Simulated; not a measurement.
# Changing the gap L

Model: sublimation growth of silicon carbide: vapour species, transport through an inert gas, growth rate and heat balance. Computed by a small Python program. Command: `OMP_NUM_THREADS=1 python calculate.py 3120212 3120213 out.jsonl pvt sweep`. One thread of a shared host (Intel(R) Xeon(R) Processor @ 2.30GHz), about 0.01 s of CPU time with the checks.

One-dimensional transport from source to seed; both surfaces are in equilibrium with SiC and carbon. Silicon is in excess in the vapour, so the carbon flux sets the growth. Molar volume of SiC 12.47 cm^3/mol; masses 28.09, 68.18 and 52.11 g/mol for Si, Si2C and SiC2.

Inputs (values chosen for the exercise, of the order of those over SiC in contact with graphite):
```
quantity                         value    unit
A(Si)                            12.83       -
B(Si)                            27550       K
A(Si2C)                          14.95       -
B(Si2C)                          34160       K
A(SiC2)                          15.05       -
B(SiC2)                          34060       K
seed temperature T                2370       K
source less seed temperature        22       K
inert gas pressure p             15000      Pa
diffusivity at 273 K and 1e5 Pa  0.097  cm^2/s
temperature exponent of D         1.65       -
sticking coefficient alpha        0.77       -
boule length                      0.76      cm
```

Constants: k_B = 1.380649e-23 J/K; u = 1.6605390666e-27 kg; N_A = 6.02214076e+23 1/mol.

Method:
- log10(p_i/Pa) = A_i - B_i/T.
- D = D0 (T_m/273)^n (1e5/p) at the mean temperature T_m. Flux of species i: J_i = (p_source - p_seed)/(R_d + R_i), R_d = k_B T_m L/D, R_i = 2 sqrt(2 pi m_i k_B T_m)/alpha for the two surfaces. Growth rate = (J_Si2C + 2 J_SiC2) V_m/N_A.
- Excess silicon = (J_Si + 2 J_Si2C + J_SiC2)/(J_Si2C + 2 J_SiC2) - 1.

One run for each value:
```
gap L (cm)  growth rate (mm/h)  R_d/R_i for SiC2
0.05                   0.04600                21
0.11                   0.02147                45
0.23                   0.01039                94
0.48                   0.00501               197
1.00                   0.00241               411
2.20                   0.00110               904
4.70                   0.00051              1930
10.00                  0.00024              4107
```

Describe and explain the trends.

Over the rows, growth rate (mm/h) falls from 0.0460 to 2.42e-4 (exponent d ln y / d ln x about -0.99 throughout); R_d/R_i for SiC2 rises from 20.5 to 4110 (exponent d ln y / d ln x about 1.0 throughout). The exponent of growth rate stays between -1.00 and -0.97, near -1: diffusion through the gas.
